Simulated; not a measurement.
Worked calculation: virtual-crystal alloy A(1-x)B(x) in sp3s* tight binding. Values are carried at full precision from step to step, so a last printed digit may differ when a step is redone from the rounded ones.

Virtual crystal: a(x) = (1 - x) aA + x aB (Vegard); the six levels are averaged linearly; the seven couplings follow Harrison's rule, V(x) a(x)^2 = (1 - x) V_A aA^2 + x V_B aB^2. No spin-orbit coupling and no disorder. Gaps are measured from the top of the valence band at Gamma; the Delta value is the minimum on (kx,0,0) for kx from 0.5 to 1.

Values chosen for the exercise (A near a published set for AlAs, B for InAs; such sets place X and L only to about 0.5 eV; not measured data):
```
symbol  value                                                                                         unit      meaning
aA      5.657                                                                                         angstrom  lattice constant of A
aB      6.053                                                                                         angstrom  of B
pA      (-7.515, 0.986, -1.164, 3.58, 7.474, 6.715, -6.656, 1.875, 4.302, 5.115, 5.503, 4.52, 5.01)   eV        order Esa, Epa, Esc, Epc, Exa, Exc, Vss, Vxx, Vxy, Vsapc, Vscpa, Vxapc, Vpaxc
pB      (-9.546, 0.913, -2.713, 3.729, 7.43, 6.757, -5.617, 1.836, 4.471, 3.046, 5.428, 3.38, 3.899)  eV        the same for B
x       0.59                                                                                                    fraction of B
```

## Parameters of the alloy

Form a(x) and the thirteen parameters.

a(x) = 5.8906 angstrom

parameters (eV): Esa -8.7133, Epa 0.9429, Esc -2.0779, Epc 3.6679, Exa 7.4480, Exc 6.7398, Vss -6.0160, Vxx 1.8528, Vxy 4.4120, Vsapc 3.8317, Vscpa 5.4623, Vxapc 3.8148, Vpaxc 4.3234

Against a plain linear average the 1/a^2 rule changes Vss by +27.0 meV and Vxy by +10.3 meV.

## Levels at Gamma

The parameters stand in the order Esa, Epa, Esc, Epc, Exa, Exc, Vss, Vxx, Vxy, Vsapc, Vscpa, Vxapc, Vpaxc. At k = 0 the s levels are the roots of [[Esa, Vss], [Vss, Esc]] and the p levels those of [[Epa, Vxx], [Vxx, Epc]]; the direct gap runs from the lower p root to the lower of the two upper roots.

s roots (eV): -12.2658  1.4746

p roots (eV): 0.0056  4.6052

direct gap = 1.4690 eV

The lowest empty level at Gamma is s-like.

## The Hamiltonian at L

sp3s* tight binding, nearest neighbours only: anion (a) at 0, cation (c) at a/4 (1,1,1), orbitals s, px, py, pz, s* on each; k in units of 2 pi/a. With phases e_j = exp(i (pi/2) k.n_j) for n = (1,1,1), (1,-1,-1), (-1,1,-1), (-1,-1,1): g0 = (e1+e2+e3+e4)/4, g1 = (e1+e2-e3-e4)/4, g2 = (e1-e2+e3-e4)/4, g3 = (e1-e2-e3+e4)/4. The diagonal holds the levels Esa, Epa, Exa (s*) and Esc, Epc, Exc. Anion-cation block: <sa|sc> = Vss g0; <sa|xc> = Vsapc g1; <xa|sc> = -Vscpa g1; <xa|xc> = Vxx g0; <xa|yc> = <ya|xc> = Vxy g3, <xa|zc> = <za|xc> = Vxy g2, <ya|zc> = <za|yc> = Vxy g1; <s*a|xc> = Vxapc g1; <xa|s*c> = -Vpaxc g1; y and z take g2 and g3 in place of g1; s-s* and s*-s* vanish.

k = (1/2,1/2,1/2); parameters in the order Esa, Epa, Esc, Epc, Exa, Exc, Vss, Vxx, Vxy, Vsapc, Vscpa, Vxapc, Vpaxc.

g0, g1, g2, g3: 0.3536-0.3536i  -0.3536+0.3536i  -0.3536+0.3536i  -0.3536+0.3536i

H (eV):
```
                  sa               xa               ya               za              s*a               sc
sa           -8.7133                0                0                0                0  -2.1270+2.1270i
xa                 0           0.9429                0                0                0   1.9312-1.9312i
ya                 0                0           0.9429                0                0   1.9312-1.9312i
za                 0                0                0           0.9429                0   1.9312-1.9312i
s*a                0                0                0                0           7.4480                0
sc   -2.1270-2.1270i   1.9312+1.9312i   1.9312+1.9312i   1.9312+1.9312i                0          -2.0779
xc   -1.3547-1.3547i   0.6550+0.6550i  -1.5599-1.5599i  -1.5599-1.5599i  -1.3487-1.3487i                0
yc   -1.3547-1.3547i  -1.5599-1.5599i   0.6550+0.6550i  -1.5599-1.5599i  -1.3487-1.3487i                0
zc   -1.3547-1.3547i  -1.5599-1.5599i  -1.5599-1.5599i   0.6550+0.6550i  -1.3487-1.3487i                0
s*c                0   1.5285+1.5285i   1.5285+1.5285i   1.5285+1.5285i                0                0

                  xc               yc               zc             s*c
sa   -1.3547+1.3547i  -1.3547+1.3547i  -1.3547+1.3547i               0
xa    0.6550-0.6550i  -1.5599+1.5599i  -1.5599+1.5599i  1.5285-1.5285i
ya   -1.5599+1.5599i   0.6550-0.6550i  -1.5599+1.5599i  1.5285-1.5285i
za   -1.5599+1.5599i  -1.5599+1.5599i   0.6550-0.6550i  1.5285-1.5285i
s*a  -1.3487+1.3487i  -1.3487+1.3487i  -1.3487+1.3487i               0
sc                 0                0                0               0
xc            3.6679                0                0               0
yc                 0           3.6679                0               0
zc                 0                0           3.6679               0
s*c                0                0                0          6.7398
```

## Levels at L

Diagonalise H; four bands are filled. The top of the valence band is the lower p root at Gamma.

levels (eV): -10.6607  -6.1602  -1.1104  -1.1104  1.8574  3.8473  5.7213  5.7213  8.6109  10.5129

gap from the valence top to L = 1.8517 eV

## The three valleys

The same at Gamma, along Delta and at L.

gaps (eV): Gamma 1.4690, Delta 2.2187, L 1.8517

position of the Delta minimum = 1.000 2 pi/a

In this model the alloy is direct, with its lowest valley at Gamma and the next 383 meV above. The bowing from disorder and bond relaxation, left out here, lowers real gaps, by tenths of an eV in badly matched pairs.

## Checks

- Direct gap from the blocks against the full matrix: both 1.46896.

Computed by a small Python program: `OMP_NUM_THREADS=1 python calculate.py 1451177 1451178 out.jsonl` (the numbers bound the seed that draws the inputs); one thread of a shared host (Intel(R) Xeon(R) Processor @ 2.30GHz), about 0.1 s for the whole set of steps.
